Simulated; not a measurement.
Inside a calculation. Model: gas equilibrium in the Si-H-Cl system over solid silicon: deposition, etching and selectivity. Computed by a small Python program that keeps every step. Command: `OMP_NUM_THREADS=1 python calculate.py 3018606 3018607 out.jsonl sicl walk`. One thread of a shared host (Intel(R) Xeon(R) Processor @ 2.30GHz), about 0.3 s of CPU time with the checks. Intermediate numbers are printed to about 6 digits and carried at full precision; extremes and crossings named in words are read from the listed rows.

Ideal gas over pure silicon; species H2, HCl, SiCl4, SiHCl3, SiH2Cl2, SiCl2; Cl2 and SiH4 are negligible. Pressures in bar.

Inputs (values chosen for the exercise, modelled on the Si-H-Cl system): temperature T = 1170 K; pressure p = 0.3 bar; source per H2 in the feed y_s = 0.025; HCl per H2 in the feed y_h = 0.0016; start: log10 p(HCl)/bar = -2; largest number of steps = 60.

Silicon source: SiCl4.

dH of formation from Si, H2, Cl2 (kJ/mol): HCl -94.15, SiCl4 -661.3, SiHCl3 -497, SiH2Cl2 -324.3, SiCl2 -170.3

dS of formation (J/(mol K)): HCl 6.16, SiCl4 -124, SiHCl3 -101, SiH2Cl2 -93.2, SiCl2 36.2

Constants: R = 8.314462618 J/(mol K).

## Equilibrium constants

K_i = exp[-(dH_i - T dS_i)/(R T)]. Eliminating Cl2 with HCl, a species SiH_a Cl_c has p = K_i K_HCl^(-c) p(HCl)^c p(H2)^((a - c)/2) =: Q_i p(HCl)^c p(H2)^((a - c)/2).

log10 K_i: HCl 4.5250, SiCl4 23.0462, SiHCl3 16.9125, SiH2Cl2 9.6099, SiCl2 9.4938

log10 Q_i: SiCl4 4.94618, SiHCl3 3.33752, SiH2Cl2 0.55991, SiCl2 0.44374

## Ratios in the feed

Per H2: Cl = 4 y_s + y_h, H = 2 + y_h, Si = y_s. Cl/H is conserved; Si/Cl is not.

Cl/H = 0.0507594

Si/Cl in the feed = 0.246063

## Solving for the gas

Two unknowns: for a trial p(HCl), p(H2) follows from the sum of pressures = p; the residual is r = log10[(sum c p)/(2 p(H2) + sum a p)] - log10(Cl/H), the sums running over all species with c chlorine and a hydrogen atoms, HCl included. Newton steps in log10 p(HCl) with a backward difference of 1e-6; where no p(H2) fits (a dash) the trial is lowered by 0.5 and later steps stay below it, by halving; the larger root for p(H2) is taken; stop at |r| < 1e-10.

Iteration:
```
step  log10 p(HCl)  p(H2) (bar)   residual r
1         -2.00000     0.268210  4.85760e-01
2         -2.11784     0.284524  6.33010e-02
3         -2.13775     0.286038  1.09089e-03
4         -2.13811     0.286063  3.33199e-07
5         -2.13811     0.286063            0
```

partial pressures (bar): H2 0.286063, HCl 0.00727596, SiCl4 0.00302562, SiHCl3 0.00292909, SiH2Cl2 1.92172e-04, SiCl2 5.14119e-04

converged (1 yes, 0 no) = 1

The main silicon carrier is SiCl4, with 45 % of the gaseous silicon.

## Deposition or etching

(Si/Cl) in equilibrium = sum of silicon species/(sum c p). Yield = 1 - (Si/Cl)eq/(Si/Cl)feed: positive for deposition, negative for etching. The feed is at the boundary when y_s/(Cl per H2) equals the equilibrium ratio.

Si/Cl in equilibrium = 0.225199

equilibrium yield = 0.0847915

share of chlorine as HCl = 0.245990

Up to 8 % of the silicon fed can deposit. A small yield means low supersaturation, which suppresses nucleation on oxide masks and favours selective growth.

## Temperature

The formulas are those given above.

Shares of the gaseous silicon, Si/Cl and yield (1 - (Si/Cl)eq/(Si/Cl)feed):
```
T (K)     SiCl4    SiHCl3    SiH2Cl2     SiCl2     Si/Cl      yield
900    0.506569  0.470094  0.0228173  0.000520  0.278541  -0.131991
1000   0.503727  0.466470  0.0252777  0.004525  0.265970  -0.080904
1100   0.487229  0.458286  0.0276513  0.026833  0.244527   0.006241
1200   0.430402  0.424788  0.0290325  0.115777  0.216572   0.119853
1300   0.295426  0.326015  0.0265808  0.351978  0.191891   0.220157
1400   0.125627  0.172296  0.0184550  0.683622  0.181271   0.263316
1500   0.034203  0.064323  0.0099131  0.891561  0.182767   0.257233
1600   0.008265  0.021886  0.0049533  0.964895  0.188349   0.234548
```

Si/Cl in equilibrium is least among these rows at 1400 K (0.1813), where the yield peaks at 0.263. On the cool side the chlorosilanes are stable and hold silicon; on the hot side SiCl2, favoured by entropy, takes it back (0.1 % of the gaseous silicon at 900 K, 96.5 % at 1600 K).

## Source concentration

No added HCl in this table; deposit per H2 = y_s x yield.

At T and p:
```
y_s     Cl/H     Si/Cl      yield  deposit per H2
0.001  0.002  0.023749   0.905004       0.0009050
0.003  0.006  0.083636   0.665456       0.0019964
0.01    0.02  0.177342   0.290632       0.0029063
0.03    0.06  0.231064   0.075743       0.0022723
0.06    0.12  0.248459   0.006165       0.0003699
0.1      0.2  0.255783  -0.023133      -0.0023133
0.2      0.4  0.260801  -0.043204      -0.0086407
0.35     0.7  0.262145  -0.048580      -0.0170029
```

The yield falls from 0.905 to -0.049 as the chlorine content rises, because the chlorides go as higher powers of p(HCl). The deposit per H2 peaks at y_s = 0.01 and turns to etching in the last rows.

Checks made by the program: sum of pressures and Cl/H (relative difference below 1e-10).
